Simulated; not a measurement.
# Gas equilibrium in the Si-H-Cl system over solid silicon: deposition, etching and selectivity, step by step

A worked calculation. Computed by a small Python program that keeps every step. Command: `OMP_NUM_THREADS=1 python calculate.py 3017211 3017212 out.jsonl sicl walk`. One thread of a shared host (Intel(R) Xeon(R) Processor @ 2.30GHz), about 0.2 s of CPU time with the checks. Intermediate numbers are printed to about 6 digits and carried at full precision; extremes and crossings named in words are read from the listed rows.

Ideal gas over pure silicon; species H2, HCl, SiCl4, SiHCl3, SiH2Cl2, SiCl2; Cl2 and SiH4 are negligible. Pressures in bar.

Inputs (values chosen for the exercise, modelled on the Si-H-Cl system): temperature T = 1370 K; pressure p = 0.3 bar; source per H2 in the feed y_s = 0.0056; HCl per H2 in the feed y_h = 0; start: log10 p(HCl)/bar = -2; largest number of steps = 60.

Silicon source: SiH2Cl2.

dH of formation from Si, H2, Cl2 (kJ/mol): HCl -95.02, SiCl4 -660.6, SiHCl3 -500.2, SiH2Cl2 -326, SiCl2 -170.6

dS of formation (J/(mol K)): HCl 5.96, SiCl4 -127, SiHCl3 -105, SiH2Cl2 -91.9, SiCl2 35.6

Constants: R = 8.314462618 J/(mol K).

## Equilibrium constants

K_i = exp[-(dH_i - T dS_i)/(R T)]. Eliminating Cl2 with HCl, a species SiH_a Cl_c has p = K_i K_HCl^(-c) p(HCl)^c p(H2)^((a - c)/2) =: Q_i p(HCl)^c p(H2)^((a - c)/2).

log10 K_i: HCl 3.9341, SiCl4 18.5528, SiHCl3 13.5865, SiH2Cl2 7.6290, SiCl2 8.3639

log10 Q_i: SiCl4 2.81639, SiHCl3 1.78412, SiH2Cl2 -0.23918, SiCl2 0.49571

## Ratios in the feed

Per H2: Cl = 2 y_s + y_h, H = 2 + 2 y_s + y_h, Si = y_s. Cl/H is conserved; Si/Cl is not.

Cl/H = 0.00556881

Si/Cl in the feed = 0.5

## Solving for the gas

Two unknowns: for a trial p(HCl), p(H2) follows from the sum of pressures = p; the residual is r = log10[(sum c p)/(2 p(H2) + sum a p)] - log10(Cl/H), the sums running over all species with c chlorine and a hydrogen atoms, HCl included. Newton steps in log10 p(HCl) with a backward difference of 1e-6; where no p(H2) fits (a dash) the trial is lowered by 0.5 and later steps stay below it, by halving; the larger root for p(H2) is taken; stop at |r| < 1e-10.

Iteration:
```
step  log10 p(HCl)  p(H2) (bar)   residual r
1         -2.00000     0.288568  6.06903e-01
2         -2.44030     0.296214  7.62253e-02
3         -2.50953     0.296793  6.11742e-04
4         -2.51009     0.296797  3.52695e-08
5         -2.51009     0.296797            0
```

partial pressures (bar): H2 0.296797, HCl 0.00308965, SiCl4 6.77810e-07, SiHCl3 6.04485e-06, SiH2Cl2 5.50344e-06, SiCl2 1.00709e-04

converged (1 yes, 0 no) = 1

The main silicon carrier is SiCl2, with 89 % of the gaseous silicon.

## Deposition or etching

(Si/Cl) in equilibrium = sum of silicon species/(sum c p). Yield = 1 - (Si/Cl)eq/(Si/Cl)feed: positive for deposition, negative for etching. The feed is at the boundary when y_s/(Cl per H2) equals the equilibrium ratio.

Si/Cl in equilibrium = 0.0339866

equilibrium yield = 0.932027

share of chlorine as HCl = 0.929800

Up to 93 % of the silicon fed can deposit.

## Temperature

The formulas are those given above.

Shares of the gaseous silicon, Si/Cl and yield (1 - (Si/Cl)eq/(Si/Cl)feed):
```
T (K)     SiCl4    SiHCl3   SiH2Cl2     SiCl2     Si/Cl     yield
900    0.250771  0.655077  0.092793  0.001359  0.266443  0.467114
1000   0.239564  0.637045  0.110462  0.012929  0.200975  0.598050
1100   0.190472  0.585500  0.136474  0.087554  0.114613  0.770774
1200   0.090968  0.388540  0.142698  0.377794  0.054022  0.891957
1300   0.020666  0.136480  0.086203  0.756650  0.035911  0.928178
1400   0.003538  0.035661  0.037659  0.923142  0.034094  0.931812
1500   0.000665  0.009782  0.016304  0.973248  0.035942  0.928117
1600   0.000149  0.003052  0.007606  0.989193  0.038563  0.922874
```

Si/Cl in equilibrium is least among these rows at 1400 K (0.0341), where the yield peaks at 0.932. On the cool side the chlorosilanes are stable and hold silicon; on the hot side SiCl2, favoured by entropy, takes it back (0.1 % of the gaseous silicon at 900 K, 98.9 % at 1600 K).

## Source concentration

No added HCl in this table; deposit per H2 = y_s x yield.

At T and p:
```
y_s        Cl/H     Si/Cl     yield  deposit per H2
0.001  0.000999  0.006507  0.986986        0.000987
0.003  0.002991  0.018936  0.962129        0.002886
0.01   0.009901  0.056817  0.886366        0.008864
0.03   0.029126  0.128071  0.743859        0.022316
0.06   0.056604  0.180395  0.639210        0.038353
0.1    0.090909  0.212779  0.574442        0.057444
0.2    0.166667  0.243559  0.512882        0.102576
0.35   0.259259  0.258520  0.482959        0.169036
```

The yield falls from 0.987 to 0.483 as the chlorine content rises, because the chlorides go as higher powers of p(HCl). The deposit per H2 still rises in the last row.

Checks made by the program: sum of pressures and Cl/H (relative difference below 1e-10).
